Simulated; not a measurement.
# Capacitances from the charging energies

Question. A double dot with total capacitances C1, C2 and mutual capacitance Cm has EC1 = q^2 C2/(C1 C2 - Cm^2), EC2 = q^2 C1/(C1 C2 - Cm^2), ECm = q^2 Cm/(C1 C2 - Cm^2). Find C1, C2 and Cm.

Constants: q = 1.602176634e-19 C. Results are converted to the units shown.

EC1, EC2 and ECm (meV): [8.7483667, 8.7863824, 0.85535361]

Answer. The capacitance matrix is q^2 times the inverse of the energy matrix.

C1 = 18.5 aF
C2 = 18.4 aF
Cm = 1.80 aF

Numbers from a small program (`OMP_NUM_THREADS=1 python calculate.py 2470107 2470108 out.jsonl`; about 0.01 s on one thread of a shared Intel Xeon 2.30GHz).
